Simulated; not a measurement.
Changing the temperature T: silicon, its oxide and volatile SiO: active and passive oxidation, oxide removal in vacuum and hydrogen. Computed by a small Python program. Command: `OMP_NUM_THREADS=1 python calculate.py 3017945 3017946 out.jsonl sioeq sweep`. One thread of a shared host (Intel(R) Xeon(R) Processor @ 2.30GHz), about 0.01 s of CPU time with the checks.

Ideal gases, pure solids, standard pressure 1e5 Pa; N_Si = 49.9 atoms/nm^3, N_ox = 22.1 SiO2/nm^3, masses SiO 44.085 u and O2 31.998 u.

Inputs (values chosen for the exercise, modelled on the Si-O-H system):
```
quantity                                             value       unit
dH of Si + SiO2 -> 2 SiO(g)                          692.3     kJ/mol
dS of Si + SiO2 -> 2 SiO(g)                            332  J/(mol K)
total pressure p                                    100000         Pa
oxidant fraction y                                   0.061        ppm
gas diffusivity of the oxidant at 273 K and 1e5 Pa    0.81     cm^2/s
diffusivity ratio D(SiO)/D(oxidant)                   0.74          -
boundary layer delta                                  0.27         cm
oxide thickness d                                      1.6         nm
evaporation coefficient alpha of SiO                 0.096          -
```

Ambient: H2O in hydrogen.

Constants: R = 8.314462618 J/(mol K); u = 1.6605390666e-27 kg; k_B = 1.380649e-23 J/K.

Method:
- At the Si/SiO2 contact p_eq(SiO) = 1e5 Pa x exp[-(dH - T dS)/(2 R T)]. Free evaporation: flux = alpha p_eq/sqrt(2 pi M k_B T); two SiO remove one SiO2, so the oxide thins at flux/(2 N_ox).
- Wagner's model: across one boundary layer the oxidant flows in and SiO out, Si + H2O -> SiO + H2, so p_SiO(surface) = p_ox/ratio of diffusivities. Oxide forms when this reaches p_eq: p_c = [D(SiO)/D(ox)] p_eq. D = D0 (T/273)^1.75 (1e5/p); etch rate when active = D p_ox/(delta k_B T N_Si). The oxidant pressure at the surface is taken as zero.
- p_ox = y p.
- The net loss of SiO is the evaporation flux alpha p_eq/sqrt(2 pi M k_B T) in series with diffusion, D(SiO) p_eq/(delta k_B T) with D(SiO) = ratio x D0 (T/273)^1.75 (1e5/p), less the oxidant supply, p_ox/p_c times that diffusion flux; time = 2 N_ox d/flux; none if the net flux is not positive (shown as 0).

One run for each value; columns: (1) temperature T (K); (2) critical pressure p_c (Pa); (3) time to remove the oxide in vacuum (s); (4) etch rate at min(p_ox, p_c) (nm/min); (5) p_ox/p_c; (6) bake time (s):
```
(1)         (2)        (3)     (4)        (5)        (6)
1000  2.880e-05  1.509e+03  0.0007  2.118e+02          0
1060  3.039e-04  1.472e+02  0.0080  2.007e+01          0
1120  2.492e-03  1.845e+01  0.0688  2.448e+00          0
1180  1.650e-02  2.860e+00  0.1750  3.698e-01  2.923e+02
1240  9.096e-02  5.318e-01  0.1816  6.707e-02  3.427e+01
1310  5.470e-01  9.090e-02  0.1893  1.115e-02  5.160e+00
1370  2.200e+00  2.311e-02  0.1957  2.773e-03  1.231e+00
1430  7.874e+00  6.598e-03  0.2021  7.747e-04  3.328e-01
1490  2.543e+01  2.085e-03  0.2085  2.399e-04  9.996e-02
1550  7.500e+01  7.211e-04  0.2147  8.133e-05  3.293e-02
```

Describe and explain the trends.

Over the rows, critical pressure p_c (Pa) rises from 2.88e-5 to 75.0 (exponent d ln y / d ln x 40 between the first rows and 27 between the last); time to remove the oxide in vacuum (s) falls from 1510 to 7.21e-4 (exponent d ln y / d ln x -40 between the first rows and -27 between the last). p_c follows p_eq(SiO) with half the reaction enthalpy. A bake time of 0 marks rows where oxide already present stays; the etch rate rises with p_c while p_ox/p_c > 1 and is set by the supply below that.

Caution (all rows): real oxides go by voids that nucleate and spread, which takes longer than uniform thinning.
